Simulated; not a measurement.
Inside a calculation. Model: band-to-band tunnelling and avalanche in a reverse-biased abrupt junction. Computed by a small Python program that keeps every step. Command: `OMP_NUM_THREADS=1 python calculate.py 3014820 3014821 out.jsonl zener walk`. One thread of a shared host (Intel(R) Xeon(R) Processor @ 2.30GHz), about 0.01 s of CPU time with the checks. Intermediate numbers are printed to about 6 digits and carried at full precision; extremes and crossings named in words are read from the listed rows.

Direct Kane tunnelling in the local field (for indirect gaps the mass is an effective fit) and one ionisation coefficient for both carriers. N is the doping of the light side, or N_A N_D/(N_A + N_D) for the symmetric junction; the built-in voltage is taken as E_g/e.

Inputs (values chosen for the exercise, modelled on SiGe):
```
quantity                                               value    unit
band gap at 300 K, E_g                                   0.9      eV
gap narrowing with temperature, -dE_g/dT                0.28   meV/K
reduced tunnelling mass m_r                             0.13     m_0
permittivity eps                                        13.5       -
ionisation prefactor a                               2.9e+06    1/cm
ionisation field at 300 K, b                        1.55e+06    V/cm
relative rise of b with temperature                      3.8  1e-4/K
effective doping N                                   1.1e+17  1/cm^3
reverse bias V_R                                         3.5       V
current density that defines tunnel breakdown, J_0       0.1  A/cm^2
temperature T                                            300       K
```

Junction: symmetric.

Constants: eps_0 = 8.8541878128e-12 F/m; e = 1.602176634e-19 C; m_0 = 9.1093837015e-31 kg; hbar = 1.054571817e-34 J s.

## Junction at the given bias

E_g(T) = E_g - (T - 300 K)(-dE_g/dT); b(T) = b [1 + (rise)(T - 300 K)]; w = sqrt(2 eps eps_0 (V_R + E_g/e)/(e N)); F_m = 2 (V_R + E_g/e)/w; the field falls linearly from F_m to 0 on both sides.

E_g(T) = 0.9 eV

depletion width w = 244.304 nm

peak field F_m = 0.360207 MV/cm

shortest tunnelling distance E_g/(e F_m) = 24.9857 nm

## Kane coefficients and peak generation rate

Kane: G(F) = A F^2 exp(-B/F), A = e^2 sqrt(m_r)/(18 pi hbar^2 sqrt(E_g)), B = pi sqrt(m_r) E_g^(3/2)/(2 e hbar), SI units; J = e int G dx x V_R/(V_R + E_g/e), the last factor making J vanish at zero bias; int G dx = (w/F_m) int_0^F_m G dF by 64 Gauss-Legendre points.

A = 3.69901e+20 1/(cm s V^2)

B = 17.5178 MV/cm

B/F_m = 48.6326

G(F_m) = 3.63356e+10 1/(cm^3 s)

## Tunnel current and multiplication

Avalanche: I = (w/F_m) int_0^F_m a exp(-b/F) dF by 64 Gauss-Legendre points, M = 1/(1 - I), breakdown at I = 1.

tunnel current density = 2.15249e-15 A/cm^2

ionisation integral I = 0.158624

The estimate e G(F_m) w (F_m/B) V_R/(V_R + E_g/e), which keeps only the region near the peak, gives 2.33e-15 A/cm^2.

## Which breakdown comes first?

V_Z solves J = J_0 and V_A solves I = 1; the lower one is the breakdown voltage; temperature coefficients by a central difference of +/- 10 K.

tunnel breakdown V_Z = 23.4303 V

avalanche breakdown V_A = 7.85617 V

breakdown voltage = 7.85617 V

dV_Z/dT = -19.9201 mV/K

dV_A/dT = 5.52826 mV/K

Avalanche comes first, at 8.7 E_g/e. V_Z falls on heating because the gap shrinks, and V_A rises because carriers lose more energy to phonons.

## Against the doping

The formulas are those given above.

Breakdown:
```
N (1/cm^3)      V_Z (V)  V_A (V)  F_m at breakdown (MV/cm)       first
2.20e+15    8.98817e+02  118.674                  0.265558   avalanche
5.50e+15    3.83810e+02   60.666                  0.301287   avalanche
1.30e+16    1.72711e+02   32.933                  0.343375   avalanche
3.30e+16    7.26185e+01   17.368                  0.402000   avalanche
6.60e+16    3.79660e+01   10.950                  0.457882   avalanche
1.10e+17    2.34303e+01    7.856                  0.508139   avalanche
2.20e+17    1.20185e+01    5.060                  0.592869   avalanche
5.50e+17    4.73549e+00    2.883                  0.746876   avalanche
1.30e+18    1.72932e+00    1.745                  0.957244  tunnelling
```

The mechanism changes between 5.50e17 and 1.30e18 per cm^3. Across the table V_Z + E_g/e scales as N^-0.91 and V_A as N^-0.66: tunnelling needs a nearly fixed field, while avalanche in a thinner layer needs a higher one. Rows with V_A below about 5 E_g/e understate it, since the local law ignores the distance a carrier needs to reach the ionisation energy.

Checks made by the program: field integral against adaptive quadrature in x (relative difference 4e-10).
